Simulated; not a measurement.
X-ray photoelectron analysis of a thin oxide on a semiconductor: attenuation lengths, thickness, angle series and band offsets. From apparent valence band offset back to field in the oxide. Computed by a small Python program. Command: `OMP_NUM_THREADS=1 python calculate.py 3110485 3110486 out.jsonl xps inv`. One thread of a shared host (Intel(R) Xeon(R) Processor @ 2.30GHz), about 0.01 s of CPU time with the checks.

The same element is seen in the oxide and in the substrate, at nearly the same kinetic energy; films are flat and uniform, and the work function is ignored.

Inputs (values chosen for the exercise, modelled on SiO2 on 4H-SiC): photon energy = 1486.6 eV; binding energy of the core level = 100.5 eV; oxide density = 2.2 g/cm^3; oxide formula mass = 60.08 g/mol; valence electrons per oxide formula = 16; oxide gap = 9 eV; substrate density = 3.21 g/cm^3; substrate formula mass = 40.1 g/mol; valence electrons per substrate formula = 8; substrate gap = 3.26 eV; oxide thickness d = 2.2 nm; emission angle from the normal = 55 degrees; attenuation length over inelastic mean free path = 0.91; carbon overlayer = 0.56 nm; valence band offset used to make the data = 2.94 eV; core level less valence band top, substrate = 98.9 eV; core level less valence band top, thick oxide = 98.39 eV.

Method:
- TPP-2M: lambda = E/(E_p^2 [b ln(c E) - C/E + D/E^2]) in angstrom, E_p = 28.8 sqrt(N_v rho/M), b = -0.10 + 0.944/sqrt(E_p^2 + E_g^2) + 0.069 rho^0.1, c = 0.191/sqrt(rho), U = N_v rho/M, C = 1.97 - 0.91 U, D = 53.4 - 20.8 U, with E = photon energy less binding energy in eV.
- Attenuation length L = factor x lambda.
- R_0 = (rho_o/M_o) L_o/((rho_s/M_s) L_s); peak ratio R = I_ox/I_sub = R_0 [exp(d/(L_o cos theta)) - 1]; hence d = L_o cos theta ln(1 + R/R_0). A carbon layer weakens both peaks alike, by exp(-d_C/(L_o cos theta)) if its L is taken equal to L_o. This R_0 leaves out intrinsic losses from the substrate peak, so calibrated values can be larger.
- Valence band offset = (E_core - E_v)(substrate) - (E_core - E_v)(oxide) + (core level separation at the interface, oxide less substrate). The separation is made here from the given offset; a uniform field F that raises the binding energy towards the surface shifts the oxide peak by e F <z>, <z> = d/(1 - exp(-x)) - d/x, x = d/(L_o cos theta), being the mean distance from the interface. Conduction band offset = oxide gap - substrate gap - valence band offset.

Task: A run gave the result below. Find the field in the oxide, known to lie between 0.088 and 0.2 MV/cm.

apparent valence band offset = 2.960672 eV

Result:

Each step takes the trial c = (a f_b - b f_a)/(f_b - f_a), f being the result less the target and a, b, c the logarithms of the listed values; c replaces end b, the old b replaces a if the sign of f changed, and otherwise f_a is halved.

Scan of the range:
```
field in the oxide (MV/cm)  apparent valence band offset (eV)
0.088                                                 2.95139
0.101                                                 2.95307
0.116                                                 2.95502
0.133                                                 2.95722
0.152                                                 2.95968
0.174                                                 2.96252
0.200                                                 2.96589
```

False position (Illinois rule, in the logarithm of the input) inside the bracket:
```
step     end a     end b     trial  apparent valence band offset (eV)
1     0.152000  0.174000  0.159363                            2.96063
2     0.174000  0.159363  0.159685                            2.96067
3     0.174000  0.159685  0.159712                            2.96067
4     0.159685  0.159712  0.159699                            2.96067
```

Apparent valence band offset rises at every point of a 13-point scan of the range (every second point is shown), so one value fits; it is bracketed by 0.152 and 0.174. The scan shows a straight line, so linear interpolation between any two rows gives the answer at once. Answer: field in the oxide = 0.1597 MV/cm.
